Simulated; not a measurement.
k.p values derived from sp3s* tight binding at Gamma: sweeps and comparisons. A value that a table varies takes the place of the one given here.

sp3s* tight binding, nearest neighbours only: anion (a) at 0, cation (c) at a/4 (1,1,1), orbitals s, px, py, pz, s* on each; k in units of 2 pi/a. With phases e_j = exp(i (pi/2) k.n_j) for n = (1,1,1), (1,-1,-1), (-1,1,-1), (-1,-1,1): g0 = (e1+e2+e3+e4)/4, g1 = (e1+e2-e3-e4)/4, g2 = (e1-e2+e3-e4)/4, g3 = (e1-e2-e3+e4)/4. The diagonal holds the levels Esa, Epa, Exa (s*) and Esc, Epc, Exc. Anion-cation block: <sa|sc> = Vss g0; <sa|xc> = Vsapc g1; <xa|sc> = -Vscpa g1; <xa|xc> = Vxx g0; <xa|yc> = <ya|xc> = Vxy g3, <xa|zc> = <za|xc> = Vxy g2, <ya|zc> = <za|yc> = Vxy g1; <s*a|xc> = Vxapc g1; <xa|s*c> = -Vpaxc g1; y and z take g2 and g3 in place of g1; s-s* and s*-s* vanish.

At Gamma the states are two-level mixtures: s-like S+ (upper) and S- (lower) from [[Esa, Vss], [Vss, Esc]], p-like P- (valence) and P+ from [[Epa, Vxx], [Vxx, Epc]], and the bare s* levels. With real k in 1/angstrom and kz = 0, the phase sums over the four bonds are g0 = 1 - (a k/4)^2/2, g1 = i a kx/4, g3 = -(a/4)^2 kx ky to second order. Each mixture is written (anion, cation) with the anion part positive. c = hbar^2/2m0. No spin-orbit coupling.

Recipe: P = (a/4)(sa pc Vsapc + sc pa Vscpa) between an s and a p state ((a/4) pc Vxapc and (a/4) pa Vpaxc for s*), Ep = P^2/c for S+ to P-; m0/m = [-(a/4)^2 sa sc Vss + sum P^2/(E(S+) - E(P))]/c; L = d0 + F, M = d0 + H1, N = dN + F + H1 with d0 = -(a/4)^2 pa pc Vxx, dN = -2 (a/4)^2 pa pc Vxy, F = sum P^2/(E(P-) - E(s)) over the four s-like states, H1 = Q^2/(E(P-) - E(P+)), Q = (a/4) Vxy (pa p'c - pc p'a); g1 = -(L + 2M)/(3c), g2 = -(L - M)/(6c), g3 = -N/(6c).

Constants: hbar^2/2m0 = 3.80998211 eV angstrom^2.

Values chosen for the exercise (near a published set for GaAs, fitted to gaps, whose masses and valley positions are rough; shifted at random, so the results belong to these values and not to a real crystal): a = 5.649 angstrom (lattice constant); Esa = -8.394 eV (s level of the anion); Epa = 1.034 eV (p level of the anion); Esc = -2.664 eV (s level of the cation); Epc = 3.636 eV (p level of the cation); Exa = 8.599 eV (s* level of the anion); Exc = 6.783 eV (s* level of the cation); Vss = -6.508 eV (s-s); Vxx = 1.968 eV (px-px); Vxy = 5.069 eV (px-py); Vsapc = 4.435 eV (s anion, p cation); Vscpa = 5.733 eV (s cation, p anion); Vxapc = 4.864 eV (s* anion, p cation); Vpaxc = 4.793 eV (p anion, s* cation).

## How far the derived k.p bands hold

Couplings:
```
pair       P (eV angstrom)  E(first) - E(second) (eV)
S+ to P-          -7.59308                    1.60587
S+ to P+          -0.19711                   -3.11244
S- to P-           1.41211                  -12.61556
s*a to P-         -3.25302                    8.62316
s*c to P-          5.96177                    6.80716
```

mass = 0.12721 m0

L, M, N (eV angstrom^2): -40.5558  -9.2241  -44.6206

Along [100]: level 5 and level 2 of the full matrix against parabolas c k^2/m and L k^2, and against the two-level form that keeps S+ and the x state of P- exactly, [[EG + (c/m - P^2/EG) k^2, P k], [P k, (L + P^2/EG) k^2]]. Energies from Ev.

Levels (eV):
```
k (1/angstrom)  c: full  c: parabola  c: two-level  v: full  v: parabola  v: two-level
0.02             1.6177       1.6179        1.6177  -0.0161      -0.0162       -0.0161
0.04             1.6518       1.6538        1.6519  -0.0629      -0.0649       -0.0630
0.06             1.7043       1.7137        1.7050  -0.1366      -0.1460       -0.1373
0.09             1.8073       1.8485        1.8104  -0.2873      -0.3285       -0.2904
0.12             1.9265       2.0372        1.9349  -0.4733      -0.5840       -0.4817
0.16             2.0927       2.3726        2.1143  -0.7580      -1.0382       -0.7800
0.20             2.2530       2.8039        2.2967  -1.0700      -1.6222       -1.1150
0.30             2.5795       4.3014        2.7222  -1.9141      -3.6500       -2.0708
```

The conduction parabola stays within 10 meV up to k = 0.06 and the two-level form up to 0.12; for the light valence band, 0.06 and 0.12 (1/angstrom, among these rows; a dash would mean not even the first). At 0.2 the errors are +551 and +44 meV for the conduction band. Keeping the strongest coupling exactly removes most of that error; the rest comes from higher bands and from the lattice.

## Gap, Kane energy and mass across compounds

Sets, values chosen for the exercise (angstrom, eV):
```
name           a     Esa    Epa     Esc    Epc    Exa    Exc      Vss    Vxx    Vxy  Vsapc  Vscpa  Vxapc  Vpaxc
SiC-like   4.356  -8.433  2.129   -4.86   4.35  9.636  9.283  -12.389  3.045  5.922  9.488   9.21  8.738  4.413
GaAs-like  5.653  -8.322  1.037  -2.648  3.659  8.561   6.76    -6.46   1.95  5.094   4.48  5.786  4.837  4.797
InP-like    5.87   -8.51  0.873  -1.488  4.046  8.288  7.072   -5.366  1.875  4.215  2.222  5.576  3.467  4.496
InAs-like  6.055  -9.519  0.908  -2.718  3.719  7.383   6.72   -5.597  1.846  4.457  3.045  5.426  3.361  3.899
AlAs-like  5.657  -7.515  0.982  -1.159  3.586  7.501   6.71   -6.673  1.877  4.289  5.105  5.502  4.533  4.985
```

The recipe applied to five sets; the last column is EG m0/(m Ep).

Derived values:
```
name       EG (eV)  Ep (eV)  m (m0)     g1  EG m0/(m Ep)
SiC-like     5.872    26.72  0.4935   2.61         0.445
GaAs-like    1.572    15.44  0.1209   5.33         0.842
InP-like     1.410    13.54  0.1229   4.61         0.847
InAs-like    0.437    14.44  0.0317  12.69         0.954
AlAs-like    3.054    15.23  0.2958   3.27         0.678
```

EG spans a factor 13.4 and Ep only 1.97, so the mass follows the gap: lightest InAs-like, heaviest SiC-like, though not quite in the order of EG. The last column would be 1 if the valence band alone set the mass; it runs from 0.45 to 0.95. These are values of the model: k.p work on III-V compounds commonly uses Ep of 20 eV or more, 4 of the five rows lie below that, and a low Ep makes the mass too heavy.

## What each parameter does

The recipe applied anew. Each row changes one parameter from the base and keeps the others.

Results:
```
case              EG (eV)  Ep (eV)  m (m0)     g1     g2     g3
base               1.6059   15.133  0.1272  5.162  1.371  1.952
Exc = 6.933 eV     1.6059   15.133  0.1272  5.152  1.366  1.947
Vxx = 1.818 eV     1.4823   15.142  0.1155  5.583  1.481  2.124
Epa = 1.184 eV     1.4904   15.119  0.1166  5.438  1.487  2.079
Esa = -8.544 eV    1.5614   15.159  0.1227  5.258  1.419  2.000
Esc = -2.514 eV    1.7114   15.159  0.1370  4.974  1.277  1.858
Vscpa = 5.583 eV   1.6059   14.516  0.1337  5.036  1.308  1.889
Vsapc = 4.285 eV   1.6059   14.915  0.1295  5.115  1.347  1.928
```

The largest shifts from the base row, up to three for each result and ties (the steps differ in size, so this ranks the rows, not the parameters). EG (eV): Vxx -0.1236, Epa -0.1155, Esc +0.1055; unchanged at the printed digits by Exc, Vscpa and Vsapc. Ep (eV): Vscpa -0.616, Vsapc -0.218, Esa +0.027, Esc +0.027; unchanged at the printed digits by Exc. m (m0): Vxx -0.0117, Epa -0.0106, Esc +0.0098; unchanged at the printed digits by Exc. g1: Vxx +0.421, Epa +0.276, Esc -0.188. g2: Epa +0.117, Vxx +0.110, Esc -0.094. g3: Vxx +0.172, Epa +0.127, Esc -0.094. Exc acts through the s* states, which enter F alone and leave EG, Ep and m.

Run: a small program, `OMP_NUM_THREADS=1 python calculate.py 1452485 1452486 out.jsonl`; Intel(R) Xeon(R) Processor @ 2.30GHz, one thread, shared host; about 0.01 s of CPU time with all checks.
